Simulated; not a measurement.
p-n heterojunction, non-linear Poisson equation by Newton steps, Fermi-Dirac statistics: one step of the calculation.

One dimension, material 1 (p-type) at x < 0 and material 2 (n-type) at x > 0. Band edges: Ec = -psi in material 1 and -psi + dEc in material 2, Ev = Ec - Eg. Flat quasi-Fermi levels: 0 for holes, +V for electrons. n = Nc F((EFn - Ec)/Vt), p = Nv F((Ev - EFp)/Vt), with F(eta) = F_1/2(eta) = (2/sqrt(pi)) int_0^infinity sqrt(u) du/(1 + exp(u - eta)) (Fermi-Dirac statistics); full ionisation, no interface charge, classical densities; the doping types are chosen for the exercise.

Task. Offsets and end potentials. dEv = Ev1 - Ev2 = Eg2 - Eg1 - dEc. Neutrality of the majority carriers far from the junction: Nv1 F((-psi_L - Eg1)/Vt) = N1 and Nc2 F((V + psi_R - dEc)/Vt) = N2. Total bending psi_R - psi_L.

Values chosen for this exercise; band and dielectric values close to those of GaAs and Ge:
- T = 300 K (temperature)
- Eg1 = 1.44 eV (band gap of material 1)
- Nv1 = 8.99e18 cm^-3 (valence-band density of states of material 1)
- Eg2 = 0.656 eV (band gap of material 2)
- Nc2 = 9.82e18 cm^-3 (conduction-band density of states of material 2)
- dEc = -0.18 eV (conduction-band offset Ec2 - Ec1)
- N1 = 6.1e16 cm^-3 (acceptor density of material 1)
- N2 = 2.4e16 cm^-3 (donor density of material 2)
- V = -0.5 V (bias of side 1 against side 2)

Constants: q = 1.602176634e-19 C, kB = 1.380649e-23 J/K, Vt = kB T/q. Results are converted to the units shown.

Wanted: dEv; psi_L; psi_R; psi_R - psi_L.

Result.

dEv = -0.60400 eV
psi_L = -1.3110 V
psi_R = 0.16455 V
psi_R - psi_L = 1.4755 V

The alignment is straddling (type I): dEc and dEv have the same sign.

Numbers from a small program (`OMP_NUM_THREADS=1 python calculate.py 2040166 2040167 out.jsonl`; about 0.2 s on one thread of a shared Intel Xeon 2.30GHz).
